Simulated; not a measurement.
# Heavy doping: band filling, gap narrowing, band tails and the effective intrinsic density, step by step

A worked calculation. Computed by a small Python program that keeps every step. Command: `OMP_NUM_THREADS=1 python calculate.py 3026396 3026397 out.jsonl gapnarrow walk`. One thread of a shared host (Intel(R) Xeon(R) Processor @ 2.30GHz), about 0.02 s of CPU time with the checks. Intermediate numbers are printed to about 7 digits and carried at full precision; extremes and crossings named in words are read from the listed rows.

An n-type crystal above its Mott density, with all dopants ionised: n = N_D - N_A, ionised centres N_I = N_D + N_A. Valleys are taken as spherical with mass m_e.

Inputs (values chosen for the exercise, modelled on ZnSe): gap E_g = 2.71 eV; electron mass m_e = 0.144 m_0; valleys M_c = 1; hole mass m_h = 0.767 m_0; dielectric constant eps = 9.25; donor density N_D = 2.8e+19 cm^-3; compensation ratio N_A/N_D = 0.5; temperature T = 300 K.

Conduction band: non-parabolic (Kane).

Constants: a_0 = 0.529177210903 angstrom; Ry = 13.605693123 eV; k_B = 8.617333262e-05 eV/K; hbar^2/(2 m_0) = 3.80998212 eV angstrom^2; e = 1.602176634e-19 C; eps_0 = 8.8541878128e-12 F/m; e^2/(4 pi eps_0) = 14.39964548 eV angstrom.

## Scales

n = N_D (1 - ratio); Ry* = Ry m_e/eps^2, a* = a_0 eps/m_e; r_s = (3/(4 pi n))^(1/3)/a*; k_F = (3 pi^2 n/M_c)^(1/3); Mott density (0.26/a*)^3.

n = 1.40e+19 cm^-3

Ry* = 22.89811 meV

a* = 33.99229 angstrom

r_s = 0.7572061

k_F = 0.07456179 1/angstrom

Mott density = 4.474855e+17 cm^-3

## Band filling

n = M_c (1/(2 pi^2)) (m_e/(hbar^2/2m_0))^(3/2) int sqrt(E (1 + aE)) (1 + 2 aE) f dE with a = (1 - m_e)^2/E_g, f = 1/(1 + exp((E - E_F)/k_B T)); trapezoid rule in t = sqrt(E/k_B T), step 0.02 up to 12; E_F by bisection from the band edge. At T = 0, E_F (1 + a E_F) = (hbar^2/2m_0) k_F^2/m_e; dn/dE_F uses f (1 - f)/k_B T in place of f.

E_F above the band edge = 136.8659 meV

E_F at T = 0 = 141.6669 meV

E_F/k_B T = 5.294210

dn/dE_F = 1.488190e+20 cm^-3/eV

## Screening, narrowing and potential fluctuations

Screening: q^2 = (e/(eps eps_0)) dn/dE_F. Exchange lowers the conduction band by (1/pi) k_F e^2/(4 pi eps_0 eps) (T = 0 Hartree-Fock at k_F, taken as a rigid shift). Screening raises the valence band by (q/2) e^2/(4 pi eps_0 eps) (static Coulomb hole). The narrowing is the sum; electron correlation and carrier-ion shifts are left out. Root-mean-square potential of randomly placed ions: V_rms = (e^2/(4 pi eps_0 eps)) sqrt(2 pi N_I/q).

screening length 1/q = 18.53365 angstrom

exchange term = 36.94678 meV

Coulomb-hole term = 41.99709 meV

gap narrowing = 78.94386 meV

V_rms = 108.8692 meV

V_rms is 0.80 of the larger of E_F and k_B T, so band tails matter. Caution: the screening length is well below a*, where static Thomas-Fermi screening overstates the Coulomb hole.

## What optics and devices see

Absorption edge of a direct gap, from the valence band at k_F (T = 0 value) to the Fermi level: E_g - narrowing + E_F + (hbar^2/2m_0) k_F^2/m_h, k_F = (3 pi^2 n)^(1/3); the shift is the edge less E_g. n p/n_i^2 = exp(narrowing/k_B T) x (n/N) exp(-E_F/k_B T), N being the limit of n exp(-E_F/k_B T) far below the edge (taken at E_F = -12 k_B T); apparent narrowing = k_B T ln(n p/n_i^2).

shift of the absorption edge = 85.53802 meV

absorption edge = 2.795538 eV

apparent narrowing = 1.467972 meV

log10(n p/n_i^2) = 0.02466084

Degeneracy takes back 77.5 meV of the 78.9 meV of narrowing, and the minority density stays above its ideal value n_i^2/n.

## Filling against narrowing

The compensation ratio is held; the absorption edge is given only for E_F above 2 k_B T.

Against carrier density (energies in meV):
```
n (cm^-3)       E_F  narrowing  apparent narrowing     V_rms  shift of the absorption edge
1.40e+18     8.6791    39.0751             30.2596   47.6470                             -
2.80e+18    35.1164    49.5135             32.1800   59.7274                             -
5.60e+18    69.2883    61.2245             27.6383   76.5232                       23.0560
9.80e+18   106.4946    71.6644             15.3391   94.6927                       56.6018
1.40e+19   136.8659    78.9439              1.4680  108.8692                       85.5380
2.20e+19   185.4722    89.1243            -25.2731  130.1615                      133.6749
3.50e+19   250.7028   101.0106            -66.6142  156.4121                      200.5612
5.60e+19   337.2202   114.8875           -127.1042  188.1609                      291.9206
```

Narrowing grows with exponent 0.27 between the last rows (exchange goes as n^(1/3), the Coulomb hole as n^(1/6) in a degenerate parabolic band) and E_F with 0.63 (2/3 for a parabolic band at T = 0, towards 1/3 in a Kane band). The apparent narrowing peaks at 32.2 meV near 2.8e18 cm^-3 and then falls, as E_F grows faster than the narrowing. In rows with E_F below 2 k_B T the T = 0 exchange term is overstated. Where V_rms is above half of E_F, band tails blur the edge by more than small net shifts. Filling outweighs narrowing at the absorption edge in every degenerate row (a net Burstein-Moss blue shift).

Checks made by the program: E_F at low temperature against the T = 0 value (relative difference 3e-04).
